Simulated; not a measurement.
Sublimation growth of silicon carbide: vapour species, transport through an inert gas, growth rate and heat balance. From one set of inputs to another, one input at a time. Computed by a small Python program. Command: `OMP_NUM_THREADS=1 python calculate.py 3120193 3120194 out.jsonl pvt ladder`. One thread of a shared host (Intel(R) Xeon(R) Processor @ 2.30GHz), about 0.01 s of CPU time with the checks.

One-dimensional transport from source to seed; both surfaces are in equilibrium with SiC and carbon. Silicon is in excess in the vapour, so the carbon flux sets the growth. Molar volume of SiC 12.47 cm^3/mol; masses 28.09, 68.18 and 52.11 g/mol for Si, Si2C and SiC2.

The inputs printed are set A. Inputs not listed in the table keep their values of set A, so the rows need not describe a real material.

Inputs (values chosen for the exercise, of the order of those over SiC in contact with graphite):
```
quantity                             value      unit
A(Si)                                12.81         -
B(Si)                                27480         K
A(Si2C)                              14.92         -
B(Si2C)                              34170         K
A(SiC2)                              15.12         -
B(SiC2)                              34060         K
seed temperature T                    2560         K
source less seed temperature            49         K
gap L                                  2.3        cm
inert gas pressure p                  2300        Pa
diffusivity at 273 K and 1e5 Pa       0.14    cm^2/s
temperature exponent of D             1.82         -
sticking coefficient alpha               1         -
thermal conductivity of the crystal   0.17  W/(cm K)
heat released per mole of SiC          605    kJ/mol
boule length                           3.4        cm
```

Constants: k_B = 1.380649e-23 J/K; u = 1.6605390666e-27 kg; N_A = 6.02214076e+23 1/mol.

Method:
- log10(p_i/Pa) = A_i - B_i/T.
- Si/C = (p_Si + 2 p_Si2C + p_SiC2)/(p_Si2C + 2 p_SiC2); the carbon carried is p_Si2C + 2 p_SiC2.
- D = D0 (T_m/273)^n (1e5/p) at the mean temperature T_m. Flux of species i: J_i = (p_source - p_seed)/(R_d + R_i), R_d = k_B T_m L/D, R_i = 2 sqrt(2 pi m_i k_B T_m)/alpha for the two surfaces. Growth rate = (J_Si2C + 2 J_SiC2) V_m/N_A.
- Excess silicon = (J_Si + 2 J_Si2C + J_SiC2)/(J_Si2C + 2 J_SiC2) - 1.
- The heat of growth q = rate x heat/V_m must flow back through the boule and raises its face by q h/k. With the back of the boule held at T, the face sits at T + x where x = q(T + x, dT - x) h/k; other heat flows are left out.

Each row keeps all changes above it:
```
input moved                                     from     to  rate with self-heating (mm/h)  Si/C in the vapour at the seed  excess silicon per SiC grown
set A                                              -      -                        0.36031                          1.5415                       0.37334
source less seed temperature (K)                  49     56                        0.42909                          1.5415                       0.36843
boule length (cm)                                3.4    1.4                        0.47425                          1.5415                       0.36843
seed temperature T (K)                          2560   2360                        0.04424                          2.0027                       0.70391
inert gas pressure p (Pa)                       2300  19000                        0.00544                          2.0027                       0.70176
diffusivity at 273 K and 1e5 Pa (cm^2/s)        0.14   0.13                        0.00505                          2.0027                       0.70174
gap L (cm)                                       2.3    2.5                        0.00465                          2.0027                       0.70172
thermal conductivity of the crystal (W/(cm K))  0.17   0.28                        0.00465                          2.0027                       0.70172
```

Where does the difference come from?

Rate with self-heating goes from 0.360 to 0.00465, a factor 0.0129 in all. The largest single move comes from seed temperature T (a factor 0.0933). Si/C in the vapour at the seed goes from 1.54 to 2.00, a factor 1.30 in all. The largest single move comes from seed temperature T (a factor 1.30). Excess silicon per SiC grown goes from 0.373 to 0.702, a factor 1.88 in all. The largest single move comes from seed temperature T (a factor 1.91). The single moves hold for this order of the switches; the total does not depend on the order.

Extremes, crossings and ranges named in words are read from the listed rows.
